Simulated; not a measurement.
Inside a calculation. Model: diffusion-limited precipitation (Ham) of oxygen in silicon, with curvature and internal gettering. Computed by a small Python program that keeps every step. Command: `OMP_NUM_THREADS=1 python calculate.py 3017533 3017534 out.jsonl oxyprecip walk`. One thread of a shared host (Intel(R) Xeon(R) Processor @ 2.30GHz), about 0.02 s of CPU time with the checks. Intermediate numbers are printed to about 7 digits and carried at full precision; extremes and crossings named in words are read from the listed rows.

N equal spheres grow from a supersaturated solution; each draws the steady flux of an isolated sphere, and the matrix concentration C falls as they grow.

Inputs (values chosen for the exercise, modelled on interstitial oxygen and iron in Czochralski silicon):
```
quantity                                 value    unit
oxygen concentration C0                6.4e+17  1/cm^3
solubility prefactor                   9.7e+22  1/cm^3
solubility energy                         1.51      eV
diffusion prefactor                       0.13  cm^2/s
diffusion energy                          2.54      eV
oxygen density in the precipitate C_p  4.6e+22  1/cm^3
interface energy gamma                    0.59   J/m^2
precipitate density N                  1.4e+09  1/cm^3
starting radius r0                           3      nm
temperature T                              900       C
time t                                       1       h
metal diffusion prefactor                0.001  cm^2/s
metal diffusion energy                   0.656      eV
gettering temperature T_g                  500       C
```

Constants: k_B = 8.617333262e-05 eV/K; k_B = 1.380649e-23 J/K.

## Solubility, diffusivity and critical radius

C* and D are prefactor x exp(-energy/(k_B T)); S = C0/C*; capillary length l = 2 gamma/(C_p k_B T); critical radius r_c = l/ln S (strain ignored). Temperatures in kelvin are T(C) + 273.15.

solubility C* = 3.161602e+16 1/cm^3

diffusivity D = 1.593177e-12 cm^2/s

supersaturation S = 20.24290

capillary length l = 1.583753 nm

critical radius r_c = 0.5265478 nm

r0 is 5.70 times r_c, so the particles grow.

## Ham scales

Final radius without curvature: r_f = (r0^3 + 3 (C0 - C*)/(4 pi N C_p))^(1/3); time constant tau = 1/(4 pi N D r_f). Early law: r^2 = r0^2 + 2 D t (C0 - C*)/C_p.

final radius r_f = 131.1403 nm

time constant tau = 755.7174 h

radius from the early law = 4.916409 nm

## Growth for the time t

dr/dt = D (C - C* exp(l/r))/(C_p r), C = C0 - (4 pi/3) N C_p (r^3 - r0^3), integrated adaptively (tolerance 1e-10); oxygen precipitated = C0 - C, its share of the excess = (C0 - C)/(C0 - C*).

radius r = 4.876302 nm

oxygen precipitated = 2.399505e+13 1/cm^3

share of the excess precipitated = 3.944063e-05

t/tau = 0.00132: depletion is not yet felt.

## Full kinetics against the limiting laws

Share precipitated = (4 pi/3) N C_p (r^3 - r0^3)/(C0 - C*). Early law as above; Avrami form 1 - exp(-(2t/(3 tau))^(3/2)), which has the early slope for r0 = 0; late law 1 - share proportional to exp(-t/tau). Early-law shares above 1 are formal, as that law ignores depletion.

Course of precipitation:
```
t/tau     t (h)    r (nm)   share, full  share, early law  share, Avrami
0.03     22.672   18.6994  2.887249e-03      2.928176e-03   2.824431e-03
0.10     75.572   33.7952  1.710246e-02      1.740427e-02   1.706596e-02
0.20    151.143   47.4362  4.731689e-02      4.896111e-02   4.752027e-02
0.40    302.287   65.9062  1.269213e-01      1.380988e-01   1.286452e-01
0.70    529.002   84.3029  2.656473e-01      3.193165e-01   2.729747e-01
1.00    755.717   96.9018  4.034398e-01      5.449569e-01   4.197702e-01
1.50   1133.576  110.5439  5.989524e-01      1.000767e+00   6.321206e-01
2.00   1511.435  118.6710  7.410093e-01      1.540486e+00   7.855333e-01
3.00   2267.152  126.5400  8.984089e-01      2.829508e+00   9.408943e-01
4.00   3022.869  129.4300  9.613835e-01      4.355892e+00   9.871530e-01
```

The share grows as t^1.47 between the second and third rows (3/2 for negligible r0). The early law is within 10 % in 4 of the 10 rows. Between the last rows 1 - share decays at a rate 0.97/tau (1/tau in the late limit without curvature). The Avrami form gives 0.632 against 0.599 at 1.5 tau and 0.987 against 0.961 at 4 tau; its exponent keeps growing as t^(3/2), and it leaves out the curvature that keeps some oxygen in solution.

## Gettering of a fast metal

The precipitates act as perfect sinks: tau_g = 1/(4 pi N r D_m) with r after the time t, D_m = prefactor x exp(-energy/(k_B T_g)); mean spacing N^(-1/3).

metal diffusivity D_m = 5.294977e-08 cm^2/s

gettering time tau_g = 2201.443 s

mean spacing = 8.939035 um

Caution: one size class, no nucleation, no strain and no self-interstitials: real distributions coarsen, and the sinks work only while the metal is supersaturated.

Checks made by the program: integration without curvature against Ham's closed form (relative difference 2e-10).
